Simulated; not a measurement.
Worked calculation: band-to-band tunnelling and avalanche in a reverse-biased abrupt junction. Computed by a small Python program that keeps every step. Command: `OMP_NUM_THREADS=1 python calculate.py 3022727 3022728 out.jsonl zener walk`. One thread of a shared host (Intel(R) Xeon(R) Processor @ 2.30GHz), about 0.01 s of CPU time with the checks. Intermediate numbers are printed to about 6 digits and carried at full precision; extremes and crossings named in words are read from the listed rows.

Direct Kane tunnelling in the local field (for indirect gaps the mass is an effective fit) and one ionisation coefficient for both carriers. N is the doping of the light side, or N_A N_D/(N_A + N_D) for the symmetric junction; the built-in voltage is taken as E_g/e.

Inputs (values chosen for the exercise, modelled on GaAs):

| quantity | value | unit |
|---|---|---|
| band gap at 300 K, E_g | 1.42 | eV |
| gap narrowing with temperature, -dE_g/dT | 0.42 | meV/K |
| reduced tunnelling mass m_r | 0.052 | m_0 |
| permittivity eps | 12.9 | - |
| ionisation prefactor a | 2.8e+06 | 1/cm |
| ionisation field at 300 K, b | 1.91e+06 | V/cm |
| relative rise of b with temperature | 7.8 | 1e-4/K |
| effective doping N | 3e+17 | 1/cm^3 |
| reverse bias V_R | 3.7 | V |
| current density that defines tunnel breakdown, J_0 | 0.1 | A/cm^2 |
| temperature T | 400 | K |

Junction: symmetric.

Constants: eps_0 = 8.8541878128e-12 F/m; e = 1.602176634e-19 C; m_0 = 9.1093837015e-31 kg; hbar = 1.054571817e-34 J s.

## Junction at the given bias

E_g(T) = E_g - (T - 300 K)(-dE_g/dT); b(T) = b [1 + (rise)(T - 300 K)]; w = sqrt(2 eps eps_0 (V_R + E_g/e)/(e N)); F_m = 2 (V_R + E_g/e)/w; the field falls linearly from F_m to 0 on both sides.

E_g(T) = 1.378 eV

depletion width w = 155.351 nm

peak field F_m = 0.653744 MV/cm

shortest tunnelling distance E_g/(e F_m) = 21.0786 nm

## Kane coefficients and peak generation rate

Kane: G(F) = A F^2 exp(-B/F), A = e^2 sqrt(m_r)/(18 pi hbar^2 sqrt(E_g)), B = pi sqrt(m_r) E_g^(3/2)/(2 e hbar), SI units; J = e int G dx x V_R/(V_R + E_g/e), the last factor making J vanish at zero bias; int G dx = (w/F_m) int_0^F_m G dF by 64 Gauss-Legendre points.

A = 1.89066e+20 1/(cm s V^2)

B = 20.9903 MV/cm

B/F_m = 32.1078

G(F_m) = 9.18702e+17 1/(cm^3 s)

## Tunnel current and multiplication

Avalanche: I = (w/F_m) int_0^F_m a exp(-b/F) dF by 64 Gauss-Legendre points, M = 1/(1 - I), breakdown at I = 1.

tunnel current density = 4.62786e-08 A/cm^2

ionisation integral I = 0.385602

The estimate e G(F_m) w (F_m/B) V_R/(V_R + E_g/e), which keeps only the region near the peak, gives 5.19e-8 A/cm^2.

## Which breakdown comes first?

V_Z solves J = J_0 and V_A solves I = 1; the lower one is the breakdown voltage; temperature coefficients by a central difference of +/- 10 K.

tunnel breakdown V_Z = 12.2013 V

avalanche breakdown V_A = 6.37263 V

breakdown voltage = 6.37263 V

dV_Z/dT = -10.5207 mV/K

dV_A/dT = 8.96496 mV/K

Avalanche comes first, at 4.6 E_g/e. V_Z falls on heating because the gap shrinks, and V_A rises because carriers lose more energy to phonons. Caution: V_A is below about 5 E_g/e, where the local law understates it, since it ignores the distance a carrier needs to reach the ionisation energy.

## Against the doping

The formulas are those given above.

Breakdown:

| N (1/cm^3) | V_Z (V) | V_A (V) | F_m at breakdown (MV/cm) | first |
|---|---|---|---|---|
| 6.00e+15 | 4.91900e+02 | 90.6489 | 0.39358 | avalanche |
| 1.50e+16 | 2.10121e+02 | 47.1226 | 0.45177 | avalanche |
| 3.60e+16 | 9.30132e+01 | 25.7111 | 0.52306 | avalanche |
| 9.00e+16 | 3.93204e+01 | 13.9074 | 0.62124 | avalanche |
| 1.80e+17 | 2.02246e+01 | 8.8438 | 0.71846 | avalanche |
| 3.00e+17 | 1.22013e+01 | 6.3726 | 0.80766 | avalanche |
| 6.00e+17 | 5.89533e+00 | 4.1153 | 0.96160 | avalanche |
| 1.50e+18 | 1.87868e+00 | 2.3446 | 1.17067 | tunnelling |
| 3.60e+18 | 2.81285e-01 | 1.4207 | 1.29453 | tunnelling |

The mechanism changes between 6.00e17 and 1.50e18 per cm^3. Across the table V_Z + E_g/e scales as N^-0.89 and V_A as N^-0.65: tunnelling needs a nearly fixed field, while avalanche in a thinner layer needs a higher one. Rows with V_Z below E_g/e understate it, since the local Kane formula overestimates the current there. Rows with V_A below about 5 E_g/e understate it, since the local law ignores the distance a carrier needs to reach the ionisation energy.

Checks made by the program: field integral against adaptive quadrature in x (relative difference 6e-10).
